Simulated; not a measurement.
What moves the results: short-period [001] superlattice in sp3s* tight binding. A value that a table varies takes the place of the one given here.

Planes alternate anion, cation along [001], a/4 apart; at zero in-plane momentum s, pz, s* form one block. All levels of A are shifted so that its Ev (lower root of [[Epa, Vxx], [Vxx, Epc]]) is 0, and those of B so that its Ev is -dEv. A monolayer is an anion plane and the cation plane above it; an anion between unlike cations takes the mean of the two anion levels; each bond takes the couplings of its cation. Block from an anion to the cation above: U with Vss/2 (s,s), Vsapc/2 (s,z), -Vscpa/2 (z,s), Vxx/2 (z,z), Vxapc/2 (s*,z), -Vpaxc/2 (z,s*); to the cation below: the same with the s-z and s*-z signs reversed. The cell of n + m monolayers is closed with the phase exp(2 pi i q). No spin-orbit coupling. In this block 2 (n + m) levels are filled.

For the two lowest empty levels at q = 0: energy, share of the cation weight on A, and Gamma character, the share of the cation amplitudes with Fourier index |j|/(n + m) < 1/4 along the stack (near 1: Gamma-like, near 0: folded from X).

Values chosen for the exercise (A near a published set for InAs, B for AlAs; the strain from their mismatch of about 7 % is left out; the results hold for these values, not for the real material):
```
symbol  value                                                                                          unit      meaning
pA      (-9.526, 0.911, -2.719, 3.722, 7.393, 6.75, -5.605, 1.841, 4.478, 3.038, 5.448, 3.381, 3.903)  eV        order Esa, Epa, Esc, Epc, Exa, Exc, Vss, Vxx, Vxy, Vsapc, Vscpa, Vxapc, Vpaxc
pB      (-7.52, 0.985, -1.164, 3.583, 7.461, 6.735, -6.671, 1.874, 4.282, 5.121, 5.486, 4.53, 5)       eV        the same for B
dEv     0.65                                                                                           eV        valence offset: Ev(B) lies this far below Ev(A)
a       6.053                                                                                          angstrom  lattice constant, taken common; strain is left out
nw      14                                                                                                       monolayers of A
n2      5                                                                                                        monolayers of A
m2      5                                                                                                        monolayers of B
```

## Equal layers of growing thickness

n = m.

Lowest empty levels:
```
n = m  layer (angstrom)  E1 (eV)  on A  Gamma  E2 (eV)  on A  Gamma
2                   6.1   1.1945  0.73   0.87   1.7828  0.22   0.00
3                   9.1   1.1209  0.78   0.99   1.7131  0.08   0.02
4                  12.1   1.0442  0.83   0.99   1.6716  0.04   0.00
6                  18.2   0.9076  0.89   0.99   1.6364  0.01   0.00
8                  24.2   0.8067  0.92   1.00   1.4179  0.90   0.97
10                 30.3   0.7346  0.94   1.00   1.2443  0.92   0.99
12                 36.3   0.6821  0.96   1.00   1.1178  0.93   0.99
14                 42.4   0.6428  0.96   1.00   1.0217  0.94   0.99
18                 54.5   0.5887  0.98   1.00   0.8856  0.96   1.00
```

The lowest level is Gamma-like on all rows: the X levels of both layers lie too high to be reached. At n = 18 the lowest level lies 0.154 eV above the lowest bulk edge of the two crystals, with 98 % of its cation weight on A.

## Miniband width against barrier thickness

nw monolayers of A and m of B; lowest empty level at q = 0 and q = 1/2. The decay constant is ln(width(4)/width(6)) over two monolayers, each a/2 thick.

Lowest miniband:
```
m  E(q = 0) (eV)  E(q = 1/2) (eV)  width (meV)  Gamma character
1         0.5229           0.7342      211.378             0.99
2         0.5744           0.7003      125.903             1.00
3         0.6035           0.6782       74.697             1.00
4         0.6201           0.6642       44.110             1.00
5         0.6296           0.6557       26.073             1.00
6         0.6351           0.6505       15.406             1.00
8         0.6402           0.6456        5.380             1.00
```

decay constant = 0.1738 1/angstrom

The width falls from 211.4 to 5.38 meV, as exp(-kappa d) with kappa = 0.174 1/angstrom, which stands for the decay constant of the barrier at this energy: each monolayer costs a factor 1.69. The level at q = 0 rises by 117 meV towards that of a single well.

## What each change does

A cell with n = n2 and m = m2. Each row changes one parameter from the base and keeps the others.

Results:
```
case           E1 (eV)  A share 1  Gamma 1  E2 (eV)  A share 2  Gamma 2
base            0.9715       0.86     0.99   1.6490       0.02     0.00
n2 = 7          0.8345       0.90     0.99   1.5490       0.91     0.97
m2 = 7          0.9956       0.87     0.99   1.6293       0.00     0.00
dEv = 0.75 eV   0.9527       0.86     0.99   1.5517       0.01     0.00
```

The largest shifts from the base row, up to three for each result and ties (the steps differ in size, so this ranks the rows, not the parameters). E1 (eV): n2 -0.1370, m2 +0.0241, dEv -0.0188. A share 1: n2 +0.04, m2 +0.01; unchanged at the printed digits by dEv. Gamma 1: unchanged at the printed digits by n2, m2 and dEv. E2 (eV): n2 -0.1000, dEv -0.0973, m2 -0.0197. A share 2: n2 +0.89, m2 -0.01, dEv -0.00. Gamma 2: n2 +0.97; unchanged at the printed digits by m2 and dEv.

A small program: `OMP_NUM_THREADS=1 python calculate.py 1481155 1481156 out.jsonl`; about 0.4 s, one thread, shared Intel(R) Xeon(R) Processor @ 2.30GHz.
